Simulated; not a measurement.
## Leg parameters from the data-sheet maxima

Problem. A cooler leg with hot side Th reaches dT,max = Z Tc^2/2, Tc = Th - dT,max, Z = S^2/(R K), at the current S Tc/R and the voltage S Th. Find S, R, Z and K.

Parameters, values chosen for the exercise:
- Th = 310 K (hot-side temperature)

dT,max = 70.095746 K
current at dT,max = 1.1015604 A
voltage at dT,max = 44.95 mV

Solution. S = V/Th, R = S Tc/I, Z = 2 dT,max/Tc^2 and K = S^2/(R Z).

S = 145 uV/K
R = 31.6 mohm
Z = 2.44 x 1e-3 1/K
K = 0.273 mW/K

A small program, about 0.01 s, one thread, Intel Xeon 2.30GHz (shared host): `OMP_NUM_THREADS=1 python calculate.py 2800007 2800008 out.jsonl`

Time and hardware: the run behind this took under 0.01 s (wall time) on one thread of Intel Xeon at 2.3 GHz. The machine was shared with other jobs.
